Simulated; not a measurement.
What moves the results: six-band k.p model of the valence band of a wurtzite crystal. A value that a table varies takes the place of the one given here.

At k = 0: E1 = D1c + D2c + Te + Le (pure HH); E2, E3 = Le + u +/- sqrt(u^2 + 2 D3c^2), u = (D1c - D2c + Te)/2, D1c = Dcr, D2c = D3c = Dso/3. The weight of LH in state 2 is fL = (E2 - Le)^2/((E2 - Le)^2 + 2 D3c^2). Relative strengths of transitions to the conduction band: for E perpendicular to c (TE) 1/2, fL/2, (1 - fL)/2; for E along c (TM) 0, 1 - fL, fL, with one momentum element for both directions.

Strain of a c-plane layer: exx = eyy = e_par, ezz = -2 (C13/C33) e_par; Le = D1 ezz + D2 (exx + eyy), Te = D3 ezz + D4 (exx + eyy).

Conduction edge: Ec = (top of the unstrained valence band) + Eg + (a1 + D1) ezz + (a2 + D2)(exx + eyy).
Constants: kB = 8.617333262e-05 eV/K.

Values chosen for the exercise (near those of GaN; the results hold for these values, not for the real material):
- Dcr = 0.0143 eV (crystal-field splitting)
- Dso = 0.0173 eV (spin-orbit splitting)
- Eg = 3.491 eV (direct gap at Gamma from the top of the unstrained valence band)
- a1 = -4.75 eV (gap potential along c)
- a2 = -11.03 eV (gap potential in the plane)
- D1 = -3.84 eV
- D2 = 4.29 eV
- D3 = 7.94 eV
- D4 = -3.99 eV
- C13 = 105 GPa
- C33 = 403 GPa
- T = 200 K (temperature)
- e_par = 0.0015 (exx = eyy of a c-plane layer)

## Strain and the order of the valence edges

Edges from the unstrained top. Degree of polarisation (TE - TM)/(TE + TM), each state weighted by exp(E/kT) alone (equal densities of states).

Results:
```
e_par (%)  E1 (meV)  E2 (meV)  E3 (meV)     fL  lowest transition (eV)  polarisation
-1.20          18.4       7.3    -147.5  0.997                  3.5806         0.996
-0.90          13.8       2.9    -115.9  0.995                  3.5582         0.992
-0.60           9.2      -1.5     -84.4  0.990                  3.5358         0.975
-0.30           4.6      -5.5     -53.2  0.970                  3.5134         0.877
0.00            0.0      -6.6     -25.0  0.732                  3.4910         0.376
0.30           -4.6      13.9     -18.4  0.069                  3.4501        -0.546
0.60           -9.2      44.4     -21.8  0.015                  3.3925        -0.921
0.90          -13.8      75.8     -26.0  0.006                  3.3341        -0.985
1.20          -18.4     107.4     -30.5  0.004                  3.2756        -0.995
```

E1 = E2 requires Dcr + Te = 0, which here falls at e_par = 0.12 %, inside the sweep: state 1 is on top for smaller e_par and state 2 beyond. The polarisation goes from +1.00 to -1.00 and changes sign between 0.00 and 0.30 %; the lowest transition moves by -127 meV per 1 % on average.

## Crystal field against spin-orbit coupling

No strain; Dcr is varied.

Results:
```
Dcr (meV)  Dcr/Dso  E1 (meV)  E2 (meV)  E3 (meV)  E1 - E2 (meV)  E1 - E3 (meV)     fL
-46.1        -2.66     -40.3       1.3     -53.1          -41.6           12.8  0.023
-23.1        -1.34     -17.3       2.1     -31.0          -19.5           13.7  0.065
-11.5        -0.66      -5.7       3.2     -20.5           -9.0           14.8  0.137
-5.8         -0.34       0.0       4.2     -15.8           -4.2           15.7  0.211
0.0           0.00       5.8       5.8     -11.5            0.0           17.3  0.333
5.8           0.34      11.6       8.2      -8.1            3.4           19.7  0.501
11.5          0.66      17.3      11.5      -5.8            5.8           23.0  0.666
23.1          1.34      28.9      20.6      -3.2            8.3           32.1  0.864
46.1          2.66      51.9      41.9      -1.6            9.9           53.5  0.964
```

At Dcr = 0 the cubic pattern returns: E1 = E2, E3 lies Dso = 17.3 meV lower and fL = 0.333 (1/3). For large positive Dcr, E1 - E2 tends to 2 Dso/3 = 11.5 meV (last row 9.9) and state 2 turns LH-like; for negative Dcr state 2 rises to the top and turns CH-like (98 % in the first row). In every row the two splittings add up to Dcr + Dso and multiply to (2/3) Dcr Dso.

## What each parameter does

Splittings at k = 0 under the strain, fL and the lowest transition. Each row changes one parameter from the base and keeps the others.

Results:
```
case              E1 - E2 (meV)  E1 - E3 (meV)      fL  lowest transition (eV)
base                      -2.76          16.19  0.2455                  3.4770
a1 = -5.7 eV              -2.76          16.19  0.2455                  3.4778
D3 = 6.352 eV             -1.84          16.51  0.2710                  3.4767
D1 = -3.072 eV            -2.76          16.19  0.2455                  3.4770
Dso = 0.02076 eV          -2.73          19.62  0.2585                  3.4771
D4 = -3.192 eV            -1.02          16.83  0.2969                  3.4764
C13 = 84 GPa              -1.84          16.51  0.2710                  3.4760
a2 = -13.236 eV           -2.76          16.19  0.2455                  3.4704
D2 = 5.148 eV             -2.76          16.19  0.2455                  3.4770
```

The largest shifts from the base row, up to three for each result and ties (the steps differ in size, so this ranks the rows, not the parameters). E1 - E2 (meV): D4 +1.75, D3 +0.92, C13 +0.92; unchanged at the printed digits by a1, D1, a2 and D2. E1 - E3 (meV): Dso +3.43, D4 +0.65, D3 +0.32, C13 +0.32; unchanged at the printed digits by a1, D1, a2 and D2. fL: D4 +0.0514, C13 +0.0255, D3 +0.0255; unchanged at the printed digits by a1, D1, a2 and D2. lowest transition (eV): a2 -0.0066, C13 -0.0011, a1 +0.0007; unchanged at the printed digits by D1 and D2. D1 and D2 shift all valence edges and the conduction edge alike, so they drop out of splittings and transitions.

(a small program, `OMP_NUM_THREADS=1 python calculate.py 1080821 1080822 out.jsonl`, Intel(R) Xeon(R) Processor @ 2.30GHz, 1 thread, shared host, about 0.01 s.)
